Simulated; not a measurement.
Elastic strain and critical thickness of a cubic alloy layer A(1-x)B(x) on a thick substrate. From one set of inputs to another, one input at a time. Computed by a small Python program. Command: `OMP_NUM_THREADS=1 python calculate.py 3003565 3003566 out.jsonl misfit ladder`. One thread of a shared host (Intel(R) Xeon(R) Processor @ 2.30GHz), about 0.01 s of CPU time with the checks.

Strain is positive in tension. The layer is coherent with the substrate unless said otherwise.

The inputs printed are set A. Set A is modelled on GaAs(1-x)Sb(x) on GaAs; the values taken over come from a set modelled on GaAs(1-x)P(x) on GaAs. Inputs not listed in the table keep their values of set A, so the rows need not describe a real material.

Inputs (values chosen for the exercise, modelled on GaAs(1-x)Sb(x) on GaAs): fraction x of B = 0.33; lattice constant a_A = 5.653 angstrom; lattice constant a_B = 6.096 angstrom; substrate lattice constant a_S = 5.653 angstrom; layer thickness h = 4.3 nm; biaxial modulus of the substrate M_S = 136 GPa; substrate thickness t_S = 525 micrometre; wafer diameter W = 150 mm; X-ray wavelength = 1.540593 angstrom.

Growth plane: (001).

C11, C12, C44 of A (GPa): [116.7, 53.19, 58.93]

C11, C12, C44 of B (GPa): [89.04, 40.12, 43.19]

Method:
- a = (1 - x) a_A + x a_B, the same rule for each C_ij; misfit f = (a_S - a)/a, the in-plane strain of the coherent layer.
- (001): D = 2 C12/C11, M = C11 + C12 - 2 C12^2/C11. The free surface carries no normal stress, so e_perp = -D f; dV/V = 2 f + e_perp; stress = M f; energy per area = M f^2 h (1 GPa nm = 1 J/m^2).
- Reflection 004: d = a_perp/sqrt(16), with a_perp = a (1 + e_perp) for the coherent layer, a for the relaxed layer and a_S for the substrate; sin(theta) = lambda/(2 d).
- Stoney: curvature = 6 |stress| h/(M_S t_S^2); radius = 1/curvature; bow = curvature W^2/8.

Each row keeps all changes above it:
```
input moved                                  from     to  in-plane stress (GPa)  peak separation of the coherent layer (arcsec)  curvature (1/m)
set A                                           -      -                 -2.824                                           -6247         0.001944
biaxial modulus of the substrate M_S (GPa)    136    117                 -2.824                                           -6247         0.002260
fraction x of B                              0.33   0.61                 -4.748                                          -11011         0.003799
lattice constant a_B (angstrom)             6.096  5.451                  2.319                                            5867         0.001856
substrate thickness t_S (micrometre)          525    625                  2.319                                            5867         0.001309
layer thickness h (nm)                        4.3     12                  2.319                                            5867         0.003654
```

Which inputs carry the difference?

In-plane stress goes from -2.82 to 2.32, +5.14 in all. The largest single move comes from lattice constant a_B (+7.07), and fraction x of B works against it (-1.92). Peak separation of the coherent layer goes from -6250 to 5870, +1.21e+04 in all. The largest single move comes from lattice constant a_B (+1.69e+04), and fraction x of B works against it (-4.76e+03). Curvature goes from 0.00194 to 0.00365, a factor 1.88 in all. The largest single move comes from layer thickness h (a factor 2.79), and lattice constant a_B works against it (a factor 0.488). The single moves hold for this order of the switches; the total does not depend on the order.

Caution (all rows): above about 2 % misfit, linear elasticity is rough and compressed layers tend to form islands before dislocations. Caution (all rows): the curvature assumes a coherent layer, but h exceeds h_c.

Extremes, crossings and ranges named in words are read from the listed rows.
